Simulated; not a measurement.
Scattering rates of a carrier in a spherical band by Fermi's golden rule: one step, computed by a small program.

For isotropic or elastic processes the rate listed is the momentum relaxation rate; for polar optical scattering the out-scattering rate W and the momentum rate W (1 - (k'/k) <cos>) differ. Transfer to upper valleys is left out, so total rates above their minima (about 0.3 eV in GaAs) are too low.

Problem. The band at energy E. Kane band: hbar^2 k^2/(2 m) = E (1 + alpha E), speed v = hbar k/(m (1 + 2 alpha E)), states per spin, volume and energy g(E) = m k (1 + 2 alpha E)/(2 pi^2 hbar^2); overlap factors are set to 1. Masses are multiplied by m_0 and all formulas are in SI units.

Inputs (values chosen for the exercise, for a model polar semiconductor): effective mass m = 0.03 m_0; non-parabolicity alpha = 1.1 1/eV; carrier energy E = 69 meV.

Crystal: polar. Band: Kane. Impurity formula: Brooks-Herring. Further scattering: alloy.

Constants: m_0 = 9.1093837015e-31 kg; e = 1.602176634e-19 C; hbar = 1.054571817e-34 J s.

Give: wave number k; speed v; g(E).

Solution.

wave number k = 0.2418 1/nm

speed v = 8.100e+05 m/s

g(E) = 5.554e+18 1/(eV cm^3)

Non-parabolicity raises g(E) by a factor 1.195 and changes the speed by a factor 0.901 against a parabolic band at the same E.

Timing: the run behind this needed 0.01 s (wall time) on one thread of Intel Xeon at 2.3 GHz. The host was shared with other jobs.
